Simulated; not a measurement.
# Low-temperature mobility of a two-dimensional electron gas with static screening, step by step

A worked calculation. Computed by a small Python program that keeps every step. Command: `OMP_NUM_THREADS=1 python calculate.py 3018118 3018119 out.jsonl twodeg walk`. One thread of a shared host (Intel(R) Xeon(R) Processor @ 2.30GHz), about 0.01 s of CPU time with the checks. Intermediate numbers are printed to about 6 digits and carried at full precision; extremes and crossings named in words are read from the listed rows.

One subband is filled, the gas is degenerate and scatters at the Fermi circle; one permittivity serves on both sides of the interface. All formulas are in SI units, masses times m_0. Piezoelectric and polar phonons are left out, and n_s is taken as set by a gate, independent of N_i.

Inputs (values chosen for the exercise, modelled on a GaAs heterojunction): in-plane mass m = 0.0655 m_0; mass across the layer m_z = 0.0668 m_0; permittivity eps = 12.9; valley degeneracy g_v = 1; sheet density n_s = 2.2e+12 1/cm^2; depletion charge N_d = 6.3e+10 1/cm^2; roughness height Delta = 0.42 nm; correlation length Lambda = 5.9 nm; remote charge density N_i = 2e+11 1/cm^2; distance d of the charges from the interface = 13 nm; density rho = 5320 kg/m^3; sound velocity v_l = 5210 m/s; deformation potential D_A = 11 eV; temperature T = 60 K.

Wave function: Fang-Howard. Roughness spectrum: exponential.

Constants: m_0 = 9.1093837015e-31 kg; e = 1.602176634e-19 C; eps_0 = 8.8541878128e-12 F/m; hbar = 1.054571817e-34 J s; k_B = 1.380649e-23 J/K.

## Fermi circle, screening and layer thickness

k_F = sqrt(2 pi n_s/g_v); E_F = hbar^2 k_F^2/(2 m); q_TF = g_v m e^2/(2 pi eps eps_0 hbar^2); Fang-Howard parameter b = [12 m_z e^2 (N_d + 11 n_s/32)/(eps eps_0 hbar^2)]^(1/3), mean depth 3/b; effective field F = e (N_d + n_s/2)/(eps eps_0).

k_F = 0.371793 1/nm

E_F = 80.4052 meV

q_TF = 0.191902 1/nm

b = 0.494460 1/nm

mean depth = 6.06723 nm

effective field F = 0.163137 MV/cm

q_TF/(2 k_F) = 0.26: screening is weak for back-scattering. Caution: E_F exceeds 1.1 (hbar^2 e^2 F^2/2 m_z)^(1/3), of the order of the first subband spacing (1.75 times that in a triangular well, less with self-consistent band bending), so a second subband may fill.

## The integrands at a few angles

Form factors with u = q/b: screening G(q) = [1 + 9u/8 + 3u^2/8]/(1 + u)^3, remote charge P(q) = exp(-q d)/(1 + u)^3. Dielectric function eps(q) = 1 + q_TF G(q)/q, with q = 2 k_F sin(theta/2). Roughness: <|U|^2> = (e F)^2 S(q), S = pi Delta^2 Lambda^2/(1 + q^2 Lambda^2/2)^(3/2). Remote charges: <|U|^2> = N_i [e^2 P(q)/(2 eps eps_0 q)]^2. The last two columns are (m/(pi hbar^3)) <|U|^2>/eps(q)^2.

Integrands (1e9/(s rad)):
```
theta (degrees)  q (1/nm)         G   eps(q)  roughness  remote charges
5                0.032435  0.888783  6.25854     53.023     2.91689e+03
15               0.097057  0.721530  2.42661    288.617     2.01683e+02
30               0.192454  0.557488  1.55589    417.983     4.25911e+00
60               0.371793  0.382726  1.19755    236.754     4.52125e-03
90               0.525795  0.298279  1.10886    123.882     1.80193e-05
135              0.686984  0.240958  1.06731     66.982     7.15045e-08
180              0.743586  0.225513  1.05820     55.041     1.07631e-08
```

## Interface roughness

1/tau_t = (m/(pi hbar^3)) int_0^pi (1 - cos theta) <|U|^2>/eps(q)^2 dtheta; the quantum rate 1/tau_q drops the factor (1 - cos theta); 200 Gauss-Legendre points in s with theta = pi s^2, s from 0 to 1; mu = e tau_t/m.

tau_t, roughness = 3.29051 ps

tau_q, roughness = 1.95180 ps

roughness mobility = 88357.6 cm^2/(V s)

tau_t/tau_q, roughness = 1.68589

k_F Lambda = 2.19.

## Remote charges

The formulas are those given above.

tau_t, charges = 321.879 ps

tau_q, charges = 1.37846 ps

remote-charge mobility = 8.64315e+06 cm^2/(V s)

tau_t/tau_q, charges = 233.506

With D = d + 3/b = 19.1 nm, k_F D = 7.09 and q_TF D = 3.66. When both are large, only small angles survive the factor exp(-2 q D) and tau_t/tau_q tends to (2 k_F D)^2, here 201, close to the computed ratio.

## Acoustic phonons

Unscreened deformation potential in equipartition: 1/tau = m D_A^2 k_B T I/(rho v_l^2 hbar^3), I = int |psi|^4 dz = 3 b/16 for the Fang-Howard function (used for both wave-function options); mu = e tau/m. Bloch-Grueneisen temperature T_BG = 2 hbar v_l k_F/k_B.

acoustic mobility = 319516 cm^2/(V s)

T_BG = 29.5912 K

## All together

At the Fermi circle the rates add, so 1/mu is the sum; sheet resistance 1/(n_s e mu); mean free path hbar k_F mu/e; the quantum time adds the rates 1/tau_q, with the isotropic acoustic rate e/(m mu).

Mobilities:
```
process           mu (cm^2/(V s))  share of 1/mu (%)
roughness                 88357.6            77.7146
remote charges        8.64315e+06           0.794465
acoustic phonons           319516            21.4909
```

mobility mu = 68666.8 cm^2/(V s)

sheet resistance = 41.3162 ohm

mean free path = 1680.40 nm

Dingle ratio tau_t/tau_q = 3.38021

The largest single share of 1/mu (78 %) belongs to roughness: the field presses the gas against the interface, and the rate goes as F^2. The Dingle ratio of 3.38 lies between the short-range and smooth limits.

Checks made by the program: angular integral against adaptive quadrature (relative difference below 1e-10).
